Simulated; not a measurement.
# From Si/Cl in equilibrium back to pressure p

Model: gas equilibrium in the Si-H-Cl system over solid silicon: deposition, etching and selectivity. Computed by a small Python program. Command: `OMP_NUM_THREADS=1 python calculate.py 3013117 3013118 out.jsonl sicl inv`. One thread of a shared host (Intel(R) Xeon(R) Processor @ 2.30GHz), about 0.6 s of CPU time with the checks.

Ideal gas over pure silicon; species H2, HCl, SiCl4, SiHCl3, SiH2Cl2, SiCl2; Cl2 and SiH4 are negligible. Pressures in bar.

Inputs (values chosen for the exercise, modelled on the Si-H-Cl system):

| quantity | value | unit |
|---|---|---|
| temperature T | 1200 | K |
| source per H2 in the feed y_s | 0.027 | - |
| HCl per H2 in the feed y_h | 0 | - |
| start: log10 p(HCl)/bar | -3 | - |
| largest number of steps | 60 | - |

Silicon source: SiCl4.

dH of formation from Si, H2, Cl2 (kJ/mol): HCl -94.55, SiCl4 -657.8, SiHCl3 -497.1, SiH2Cl2 -323.5, SiCl2 -170.1

dS of formation (J/(mol K)): HCl 6.1, SiCl4 -125, SiHCl3 -104, SiH2Cl2 -93.7, SiCl2 35.3

Constants: R = 8.314462618 J/(mol K).

Method:
- Per H2: Cl = 4 y_s + y_h, H = 2 + y_h, Si = y_s. Cl/H is conserved; Si/Cl is not.
- K_i = exp[-(dH_i - T dS_i)/(R T)]. Eliminating Cl2 with HCl, a species SiH_a Cl_c has p = K_i K_HCl^(-c) p(HCl)^c p(H2)^((a - c)/2) =: Q_i p(HCl)^c p(H2)^((a - c)/2).
- Two unknowns: for a trial p(HCl), p(H2) follows from the sum of pressures = p; the residual is r = log10[(sum c p)/(2 p(H2) + sum a p)] - log10(Cl/H), the sums running over all species with c chlorine and a hydrogen atoms, HCl included.
- Newton steps in log10 p(HCl) with a backward difference of 1e-6; where no p(H2) fits (a dash) the trial is lowered by 0.5 and later steps stay below it, by halving; the larger root for p(H2) is taken; stop at |r| < 1e-10.
- (Si/Cl) in equilibrium = sum of silicon species/(sum c p). Yield = 1 - (Si/Cl)eq/(Si/Cl)feed: positive for deposition, negative for etching. The feed is at the boundary when y_s/(Cl per H2) equals the equilibrium ratio.

Question. A run gave the result below. Find the pressure p, known to lie between 0.064 and 0.11 bar.

Si/Cl in equilibrium = 0.1873325

Answer.

Each step takes the trial c = (a f_b - b f_a)/(f_b - f_a), f being the result less the target and a, b, c the logarithms of the listed values; c replaces end b, the old b replaces a if the sign of f changed, and otherwise f_a is halved.

Scan of the range:

| pressure p (bar) | Si/Cl in equilibrium |
|---|---|
| 0.0640 | 0.179526 |
| 0.0700 | 0.181108 |
| 0.0767 | 0.182745 |
| 0.0839 | 0.184375 |
| 0.0918 | 0.186031 |
| 0.1010 | 0.187811 |
| 0.1100 | 0.189421 |

False position (Illinois rule, in the logarithm of the input) inside the bracket:

| step | end a | end b | trial | Si/Cl in equilibrium |
|---|---|---|---|---|
| 1 | 0.091800 | 0.101000 | 0.0984387 | 0.187330 |
| 2 | 0.101000 | 0.098439 | 0.0984501 | 0.187332 |
| 3 | 0.101000 | 0.098450 | 0.0984502 | 0.187333 |
| 4 | 0.098450 | 0.098450 | 0.0984502 | 0.187333 |

Si/Cl in equilibrium rises at every point of a 13-point scan of the range (every second point is shown), so one value fits; it is bracketed by 0.0918 and 0.101. Answer: pressure p = 0.09845 bar.
